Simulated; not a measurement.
# From one set of inputs to another, one input at a time

Model: gas equilibrium in the Si-H-Cl system over solid silicon: deposition, etching and selectivity. Computed by a small Python program. Command: `OMP_NUM_THREADS=1 python calculate.py 3002287 3002288 out.jsonl sicl ladder`. One thread of a shared host (Intel(R) Xeon(R) Processor @ 2.30GHz), about 0.5 s of CPU time with the checks.

Ideal gas over pure silicon; species H2, HCl, SiCl4, SiHCl3, SiH2Cl2, SiCl2; Cl2 and SiH4 are negligible. Pressures in bar.

The inputs printed are set A. Inputs not listed in the table keep their values of set A, so the rows need not describe a real material.

Inputs (values chosen for the exercise, modelled on the Si-H-Cl system): temperature T = 1330 K; pressure p = 0.1 bar; source per H2 in the feed y_s = 0.041; HCl per H2 in the feed y_h = 0.059; start: log10 p(HCl)/bar = -3; largest number of steps = 60.

Silicon source: SiHCl3.

dH of formation from Si, H2, Cl2 (kJ/mol): HCl -94.4, SiCl4 -660.3, SiHCl3 -498.4, SiH2Cl2 -324.4, SiCl2 -171.6

dS of formation (J/(mol K)): HCl 5.93, SiCl4 -128, SiHCl3 -100, SiH2Cl2 -91.6, SiCl2 35.5

Constants: R = 8.314462618 J/(mol K).

Method:
- Per H2: Cl = 3 y_s + y_h, H = 2 + 1 y_s + y_h, Si = y_s. Cl/H is conserved; Si/Cl is not.
- K_i = exp[-(dH_i - T dS_i)/(R T)]. Eliminating Cl2 with HCl, a species SiH_a Cl_c has p = K_i K_HCl^(-c) p(HCl)^c p(H2)^((a - c)/2) =: Q_i p(HCl)^c p(H2)^((a - c)/2).
- Two unknowns: for a trial p(HCl), p(H2) follows from the sum of pressures = p; the residual is r = log10[(sum c p)/(2 p(H2) + sum a p)] - log10(Cl/H), the sums running over all species with c chlorine and a hydrogen atoms, HCl included.
- Newton steps in log10 p(HCl) with a backward difference of 1e-6; where no p(H2) fits (a dash) the trial is lowered by 0.5 and later steps stay below it, by halving; the larger root for p(H2) is taken; stop at |r| < 1e-10.
- (Si/Cl) in equilibrium = sum of silicon species/(sum c p). Yield = 1 - (Si/Cl)eq/(Si/Cl)feed: positive for deposition, negative for etching. The feed is at the boundary when y_s/(Cl per H2) equals the equilibrium ratio.

Each row keeps all changes above it:
```
input moved                     from      to  Si/Cl in equilibrium  share of chlorine as HCl  equilibrium yield
set A                              -       -               0.21830                   0.44719            0.03095
HCl per H2 in the feed y_h     0.059  0.0011               0.19361                   0.52756            0.41398
temperature T (K)               1330    1230               0.20625                   0.39438            0.37572
pressure p (bar)                 0.1       1               0.25091                   0.22470            0.24054
source per H2 in the feed y_s  0.041   0.028               0.23598                   0.28266            0.28280
```

Which inputs carry the difference?

Si/Cl in equilibrium goes from 0.218 to 0.236, a factor 1.08 in all. The largest single move comes from pressure p (a factor 1.22), and HCl per H2 in the feed y_h works against it (a factor 0.887). Share of chlorine as HCl goes from 0.447 to 0.283, a factor 0.632 in all. The largest single move comes from pressure p (a factor 0.570), and source per H2 in the feed y_s works against it (a factor 1.26). Equilibrium yield goes from 0.0310 to 0.283, a factor 9.14 in all. The largest single move comes from HCl per H2 in the feed y_h (a factor 13.4), and pressure p works against it (a factor 0.640). The single moves hold for this order of the switches; the total does not depend on the order.

Extremes, crossings and ranges named in words are read from the listed rows.
